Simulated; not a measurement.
# Charge stability of a double quantum dot, constant-interaction model with a charge sensor: effects of single changes

Capacitance matrix C = [[C1, -Cm], [-Cm, C2]], C1 = G1 + X1 + Cm + L1, C2 = G2 + X2 + Cm + L2. Gate charges n1 = (G1 V1 + X1 V2)/q, n2 = (X2 V1 + G2 V2)/q. The state (N1, N2) has U = (1/2) d^T E d with d = (N1 - n1, N2 - n2) and E = q^2 C^(-1). Leads at 0 V; no tunnel coupling, spin or level spacing. The sensor reads s1 <N1> + s2 <N2>.

Inputs (values chosen for the exercise):
```
symbol  value  unit                    meaning
G1        1.3    aF            gate 1 to dot 1
G2        1.5    aF            gate 2 to dot 2
X1       0.18    aF            gate 2 to dot 1
X2      0.063    aF            gate 1 to dot 2
Cm        2.1    aF           between the dots
L1          3    aF  dot 1 to leads and ground
L2        4.8    aF  dot 2 to leads and ground
s1       0.61           sensor weight of dot 1
s2       0.35           sensor weight of dot 2
T          16     K                temperature
V2        115    mV          voltage of gate 2
```

Constants: q = 1.602176634e-19 C, kB = 1.380649e-23 J/K, Vt = kB T/q. Results are converted to the units shown.

Each table varies one quantity; the others keep the values above.

## Across the interdot transition

The gate charges are n1 = 0.5000 + x, n2 = 0.5000 - x, a line through the middle of the (1,0)-(0,1) boundary. The detuning is U(0,1) - U(1,0); thermal means over all states within two electrons.

Across the interdot transition:
```
x	detuning (meV)	<N1>	<N2>	sensor
-0.24	-8.131	0.005576	0.9893	0.3497
-0.18	-6.098	0.01829	0.9740	0.3521
-0.12	-4.066	0.06278	0.9272	0.3628
-0.061	-2.067	0.1996	0.7917	0.3988
0	0.000	0.5000	0.5000	0.4800
0.061	2.067	0.8004	0.2083	0.5612
0.12	4.066	0.9372	0.07278	0.5972
0.18	6.098	0.9817	0.02599	0.6079
0.24	8.131	0.9944	0.01066	0.6103
```

What does the comparison show, and why?

<N1> rises from 0.00558 to 0.994 while <N2> falls from 0.989 to 0.0107; their sum stays within 0.010 of 1. The detuning moves by EC1 + EC2 - 2 ECm = 33.9 meV for each unit of x. The step is broader than a Fermi function of width kB T = 1.38 meV, since (0,0) and (1,1) lie only ECm/2 = 2.4 kB T above the two states at x = 0 and are populated too.

## From two dots to one

The states (0,0), (1,0), (0,1) meet where E n = (EC1/2, EC2/2), and (1,1), (1,0), (0,1) where E n = (EC1/2 + ECm, EC2/2 + ECm); the gate voltages follow from n.

Result of one run:
```
Cm (aF)	EC1 (meV)	ECm (meV)	ECm/EC1	separation of the triple points in n1 + n2
0.11	34.92	0.5934	0.01699	0.04016
```

What becomes of these results when the between the dots Cm is changed from 0.11 to 0.53 aF, all else the same?

Result of the changed run:
```
Cm (aF)	EC1 (meV)	ECm (meV)	ECm/EC1	separation of the triple points in n1 + n2
0.53	32.24	2.479	0.07689	0.1678
```

The whole series:
```
Cm (aF)	EC1 (meV)	ECm (meV)	ECm/EC1	separation of the triple points in n1 + n2
0.052	35.36	0.2866	0.008106	0.01940
0.11	34.92	0.5934	0.01699	0.04016
0.25	33.94	1.283	0.03780	0.08684
0.53	32.24	2.479	0.07689	0.1678
1.2	29.19	4.631	0.1587	0.3134
2.5	25.53	7.202	0.2821	0.4874
5.4	21.65	9.938	0.4591	0.6726
12	18.55	12.12	0.6535	0.8203
25	16.77	13.37	0.7971	0.9048
55	15.73	14.10	0.8963	0.9544
```

ECm/EC1 rises from 0.00811 to 0.896 (it equals Cm/C2), and the separation rises from 0.0194 to 0.954. Zero means a square lattice of independent dots; 1 means parallel lines one electron apart, as for a single large dot. EC1 falls from 35.4 to 15.7 meV.

## A scan of gate 1

Same model as above.

Thermal means over all states within two electrons of the gate charges.

A scan of gate 1:
```
V1 (mV)	<N1>	<N2>	sensor	N1 of the ground state	N2 of the ground state
-32.8	-0.0008	1.0004	0.3497	0	1
-10	0.0002	1.0020	0.3508	0	1
12.7	0.0086	1.0057	0.3572	0	1
35.4	0.2341	1.0117	0.4969	0	1
58.1	0.9138	1.0032	0.9086	1	1
80.9	0.9972	1.0010	0.9587	1	1
104	1.0000	1.0028	0.9610	1	1
126	1.0023	1.0077	0.9641	1	1
149	1.0773	1.0195	1.0140	1	1
172	1.7512	1.0141	1.4231	2	1
195	1.9903	1.0026	1.5650	2	1
217	1.9996	1.0038	1.5711	2	1
240	2.0007	1.0105	1.5741	2	1
```

What does the table show?

The ground state changes 2 time(s) between the rows listed: (0,1) to (1,1); (1,1) to (2,1). Adding to dot 1 moves the sensor by s1 = 0.61, adding to dot 2 by s2 = 0.35, and a shift from dot 2 to dot 1 by 0.260. Far from triple points dot 1 gains an electron about every q/(G1 + X2 Cm/C2) = 122 mV.

A small program, about 0.01 s, one thread, Intel Xeon 2.30GHz (shared host): `OMP_NUM_THREADS=1 python calculate.py 2470131 2470132 out.jsonl`
